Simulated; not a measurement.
# Hydrogen passivation and dissociation of interface defects with a spread of activation energies, step by step

A worked calculation. Computed by a small Python program that keeps every step. Command: `OMP_NUM_THREADS=1 python calculate.py 3006204 3006205 out.jsonl passivation walk`. One thread of a shared host (Intel(R) Xeon(R) Processor @ 2.30GHz), about 0.01 s of CPU time with the checks. Intermediate numbers are printed to about 6 digits and carried at full precision; extremes and crossings named in words are read from the listed rows.

All defects start passivated and lose hydrogen by HP -> P + H; no hydrogen is supplied. Activation energies are normally distributed.

Inputs (values chosen for the exercise, close to those used for dangling bonds at Si/SiO2): defect density N_0 = 6.9e+11 cm^-2; mean dissociation energy E_d = 2.68 eV; spread s_d = 0.069 eV; prefactor k_d0 = 3.3e+12 1/s; anneal temperature T = 830 K; anneal time t = 570 s.

Ambient: vacuum.

Constants: k_B = 8.617333262e-05 eV/K.

## Sites at the mean energies

b = k_d0 exp(-E_d/k_B T); the active share of one kind of site is 1 - exp(-b t).

dissociation rate b = 1.75993e-04 1/s

active share, single energy = 0.0954484

## A five-point average

Gauss-Hermite nodes for a unit normal variable, z = 0, +/-1.355626, +/-2.856970 with weights 0.533333, 0.222076, 0.011257; the energy is E_d + s_d z.

Nodes:
```
z            weight  energy (eV)  rate (1/s)  active share
-2.856970  0.011257      2.48287  0.00276999      0.793797
-1.355626  0.222076      2.58646  0.00065082      0.309934
0.000000   0.533333      2.68000  0.00017599      0.095448
1.355626   0.222076      2.77354  0.00004759      0.026763
2.856970   0.011257      2.87713  0.00001118      0.006353
```

active share, five points = 0.134685

## Average over the spread

Full average: z from -5 to 5 in steps of 0.125 with normalised weights exp(-z^2/2), energy = mean + spread x z.

active share = 0.134734

active defects = 9.29661e+10 cm^-2

The spread changes the active share from 0.0954 to 0.135.

## Isochronal anneals

The formulas are those given above.

Same time, other temperatures:
```
T (K)      b (1/s)  active share, single energy  active share, spread
700    1.67249e-07                  9.53273e-05           1.83315e-04
750    3.23375e-06                  1.84154e-03           3.24251e-03
800    4.31775e-05                  2.43108e-02           3.85584e-02
850    4.25001e-04                  2.15140e-01           2.69154e-01
900    3.24470e-03                  8.42681e-01           7.77847e-01
950    2.00002e-02                  9.99989e-01           9.89776e-01
1000   1.02780e-01                  1.00000e+00           9.99965e-01
1050   4.51939e-01                  1.00000e+00           1.00000e+00
1100   1.73693e+00                  1.00000e+00           1.00000e+00
```

Hydrogen is lost over a window: solving the same formulas, the share goes from 10 to 90 % within 95 K with the spread and 75 K without, since weakly bound sites go early and strongly bound ones late; half is lost near 873 K, where k_B T ln(k_d0 t) is about E_d.

## Isothermal kinetics

Times are decades about 1/b of the mean site. The last column is the part of the change still to come; rows stop once it is below 1e-5.

Against time:
```
t (s)   active share, single energy  active share, spread  unreacted part
6                       1.05540e-03           1.67806e-03     9.98322e-01
60                      1.05040e-02           1.64700e-02     9.83530e-01
600                     1.00212e-01           1.40735e-01     8.59265e-01
6000                    6.52141e-01           6.33613e-01     3.66387e-01
60000                   9.99974e-01           9.81346e-01     1.86537e-02
600000                  1.00000e+00           9.99972e-01     2.84140e-05
```

A single energy finishes within about two decades of time. With the spread the unreacted part is 0.98 at 60 s and still 0.019 at 60000 s, where one energy leaves 2.6e-5: a width of s/k_B T = 0.96 in ln(rate) stretches the decay only mildly.

Checks made by the program: the average on a grid twice as fine (relative difference 2e-07).
